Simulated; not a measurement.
# Which input was changed?

Model: sheet resistance and Hall data of a diffused or implanted layer. Computed by a small Python program. Command: `OMP_NUM_THREADS=1 python calculate.py 3021836 3021837 out.jsonl layer which`. One thread of a shared host (Intel(R) Xeon(R) Processor @ 2.30GHz), about 0.04 s of CPU time with the checks.

Carriers are taken equal to the net active doping down to the junction (full ionisation, which deep dopants in wide-gap hosts do not reach; no spill-over, no depletion), and the Hall factor is 1.

Inputs (values chosen for the exercise, modelled on nitrogen in 4H-SiC): mu_min = 41.4 cm^2/(V s); mu_max = 974 cm^2/(V s); N_ref = 2.1e+17 1/cm^3; exponent alpha = 0.62; peak concentration N_0 = 9.6e+18 1/cm^3; length scale l = 380 nm; background doping N_B (opposite type) = 1.4e+17 1/cm^3.

Profile: box. Activation: complete.

Constants: e = 1.602176634e-19 C.

Method:
- N(x) = N_0 down to x_j = l, dose N_0 l.
- Mobility mu = mu_min + (mu_max - mu_min)/(1 + (N_t/N_ref)^alpha), N_t = active doping + N_B; carriers n = active doping - N_B, all dopants active.
- Integrals from x_0 (0 unless stated) to x_j by the midpoint rule on 400 even intervals: 1/R_s = e int n mu dx; sheet density n_s = int n dx; Hall sheet density (int n mu dx)^2/int n mu^2 dx; Hall mobility int n mu^2 dx/int n mu dx.
- Mean conductivity 1/(R_s x_j); mean mobility 1/(e n_s R_s).

Question. One of these inputs alone was changed, within the range given: peak concentration N_0 (4.8e+18 to 1.92e+19); length scale l (190 to 760); background doping N_B (opposite type) (7e+16 to 2.8e+17); N_ref (1.05e+17 to 4.2e+17). Which one, and to what value?

Results:
```
run     Hall sheet density (1/cm^2)  mean conductivity 1/(R_s x_j) (S/cm)  junction depth x_j (nm)
before                 3.594800e+14                              182.6108                      380
after                  4.392800e+14                              207.7157                      380
```

Answer.

Each candidate set to reproduce Hall sheet density, and what it then gives:
```
candidate                                            range searched  value needed  mean conductivity 1/(R_s x_j) (S/cm)  junction depth x_j (nm)
peak concentration N_0 (1/cm^3)                 4.8e+18 to 1.92e+19      1.170e19                                207.72                   380.00
length scale l (nm)                                      190 to 760         464.4                                182.61                   464.36
background doping N_B (opposite type) (1/cm^3)     7e+16 to 2.8e+17  out of reach                                     -                        -
N_ref (1/cm^3)                                  1.05e+17 to 4.2e+17     no effect                                     -                        -
```

Only peak concentration N_0 fits every result: it went from 9.6e+18 to 1.17e19 1/cm^3. The next best candidate, length scale l, misses one result by 22 %.
